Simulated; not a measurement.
Inside a calculation. Model: MOS capacitor with interface traps: C-V stretch-out, conductance peak and subthreshold swing. Computed by a small Python program that keeps every step. Command: `OMP_NUM_THREADS=1 python calculate.py 3029532 3029533 out.jsonl mostraps walk`. One thread of a shared host (Intel(R) Xeon(R) Processor @ 2.30GHz), about 0.01 s of CPU time with the checks. Intermediate numbers are printed to about 7 digits and carried at full precision; extremes and crossings named in words are read from the listed rows.

Energies at the interface are counted from the valence band. psi > 0 means bending towards depletion, so the surface potential is -psi. Boltzmann statistics, full ionisation, no quantum confinement. Traps are neutral when filled up to E_n, with a sharp (zero-temperature) occupation.

Inputs (values chosen for the exercise, modelled on GaN, with an insulator like Al2O3):
```
quantity                              value         unit
gap E_g                                3.49           eV
electron mass m_e                     0.193          m_0
valleys M_c                               1            -
hole mass m_h                          1.43          m_0
dielectric constant eps_s               9.4            -
doping N                            1.5e+17        cm^-3
insulator constant eps_ox              8.95            -
insulator thickness t_ox                 34           nm
work-function difference phi_ms        0.63            V
fixed charge N_f                    3.6e+11        cm^-2
trap density D_0                    1.9e+12  cm^-2 eV^-1
neutrality level E_n                   2.34           eV
capture cross-section sigma           2e-17         cm^2
band bending towards depletion psi     0.77            V
temperature T                           300            K
peak density D_1                    3.3e+13  cm^-2 eV^-1
peak width w                           0.15           eV
peak position E_p                       2.2           eV
```

Substrate: n-type. Trap spectrum: flat plus a Gaussian peak.

Constants: m_0 = 9.1093837015e-31 kg; k_B = 1.380649e-23 J/K; h = 6.62607015e-34 J s; k_B = 8.617333262e-05 eV/K; eps_0 = 8.8541878128e-12 F/m; e = 1.602176634e-19 C.

## Substrate and insulator

N_c = 2 M_c (2 pi m_e k_B T/h^2)^(3/2) and N_v = 2 (2 pi m_h k_B T/h^2)^(3/2), masses in units of m_0. n_i = sqrt(N_c N_v) exp(-E_g/2 k_B T); E_F = E_g - k_B T ln(N_c/N); phi_B = (k_B T/e) ln(N/n_i); L_D = sqrt(eps_s eps_0 k_B T/(e^2 N)); C_ox = eps_ox eps_0/t_ox.

k_B T = 0.02585200 eV

n_i = 4.629480e-11 cm^-3

bulk E_F = 3.421436 eV

phi_B = 1.637605 V

Debye length L_D = 9.462035 nm

C_ox = 0.2330735 microF/cm^2

effective density of states of the majority band = 2.127688e+18 cm^-3

Caution: the bulk E_F lies within 3 k_B T of the majority band, where the dopants may be only partly ionised.

## Charges at the given band bending

With u = psi/k_B T and r = (n_i/N)^2: F = sqrt(exp(-u) + u - 1 + r (exp(u) - u - 1)); Q_s = +sign(u) sqrt(2) eps_s eps_0 (k_B T/e) F/L_D; C_s = (eps_s eps_0/(sqrt(2) L_D)) |1 - exp(-u) + r (exp(u) - 1)|/F; at high frequency, below strong inversion, the terms in r are dropped. D(E) = D_0 + D_1 exp(-(E - E_p)^2/2 w^2). E_F at the interface is E_s = E_F - psi; Q_it = -e int from E_n to E_s of D(E) dE; C_it = e D(E_s) (per volt); V_G = phi_ms - psi - (Q_s + Q_it + e N_f)/C_ox.

E_s = 2.651436 eV

Q_s = 0.1725376 microC/cm^2

C_s = 0.1159296 microF/cm^2

C_s at high frequency = 0.1159296 microF/cm^2

D(E_s) = 2.256198e+12 cm^-2 eV^-1

Q_it = -0.4407404 microC/cm^2

C_it = 0.3614828 microF/cm^2

gate voltage V_G = 0.7632536 V

The traps hold negative charge because E_s lies above E_n. Caution: traps deeper than about 24 k_B T and minority carriers reach equilibrium slowly or not at all, so the charges here are limits for very slow sweeps.

## Capacitances, high-low extraction and swing

C_LF = [1/C_ox + 1/(C_s + C_it)]^-1; C_HF = [1/C_ox + 1/C_s(HF)]^-1; high-low estimate D = [(1/C_LF - 1/C_ox)^-1 - (1/C_HF - 1/C_ox)^-1]/e; stretch-out |dV_G/d psi| = 1 + (C_s + C_it)/C_ox; swing factor at this bending (the subthreshold swing when psi lies between phi_B and 2 phi_B) S = ln(10) (k_B T/e)(1 + (C_s(HF) + C_it)/C_ox).

C_LF = 0.1566142 microF/cm^2

C_HF = 0.07742086 microF/cm^2

high-low estimate of D = 2.256198e+12 cm^-2 eV^-1

stretch-out = 3.048335

swing factor S = 181.4565 mV/decade

The traps add 92.32 mV/decade to the swing, whose thermal limit is 59.5; psi is below phi_B, so S is not yet the subthreshold swing of a transistor.

## Conductance peak

v = sqrt(3 k_B T/m) with the majority mass; surface density n_s = N exp(-psi/k_B T); tau = 1/(sigma v n_s); for a continuum of levels G_p/omega = C_it ln(1 + omega^2 tau^2)/(2 omega tau), which peaks at omega tau = 1.98, the frequency 1.98/(2 pi tau); potential fluctuations are left out.

v = 2.658519e+07 cm/s

n_s = 17404.46 cm^-3

trap time constant = 108061.2 s

peak frequency = 2.916189e-06 Hz

peak of G_p/omega = 0.1454503 microF/cm^2

The peak lies below 100 Hz: these traps are too slow for the usual window and need a higher temperature.

## The C-V curve with and without traps

C/C_ox = 1/(1 + C_ox/(C_s + C_it)) at low frequency; without traps C_it = Q_it = 0; the high-frequency column uses C_s(HF) alone.

Along the curve:
```
psi (V)  E_s (eV)    V_G (V)  V_G, no traps (V)  C_LF/C_ox  C_LF/C_ox, no traps  C_HF/C_ox  D (cm^-2 eV^-1)
-0.0646  3.486036   3.845601           0.853393  0.9195386            0.9100900  0.9100900     1.900000e+12
0.0129   3.408536   3.215667           0.324681  0.8189758            0.7629229  0.7629229     1.900000e+12
0.2400   3.181436   2.339787          -0.254588  0.6907084            0.4810884  0.4810884     1.900000e+12
0.4670   2.954436   1.643451          -0.654440  0.6612658            0.3924702  0.3924702     1.900106e+12
0.6930   2.728436   0.989504          -1.011395  0.6524382            0.3443979  0.3443979     1.966607e+12
0.9200   2.501436   0.167637          -1.348926  0.8267347            0.3121287  0.3121287     6.281140e+12
1.1500   2.271436  -2.974849          -1.677325  0.9564524            0.2880978  0.2880978     3.136207e+13
1.3700   2.051436  -8.020092          -1.982381  0.9396385            0.2701211  0.2701211     2.210718e+13
1.6000   1.821436  -9.955812          -2.294142  0.7212175            0.2548358  0.2548358     3.265927e+12
```

The same range of bending takes 13.801 V with traps and 3.148 V without: a stretch-out of 338.5 %. The minimum of C_LF/C_ox among these rows rises from 0.255 to 0.652. Fixed charge shifts both curves rigidly by -0.247 V, while the shift from trap charge changes sign where E_s passes E_n. Caution: with a gap of more than 50 k_B T deep traps and minority carriers reach equilibrium slowly or not at all, so this curve is a limit for very slow sweeps.

Checks made by the program: C_s against a finite difference of Q_s (relative difference below 1e-10); C_it against a finite difference of Q_it (relative difference 1e-09).
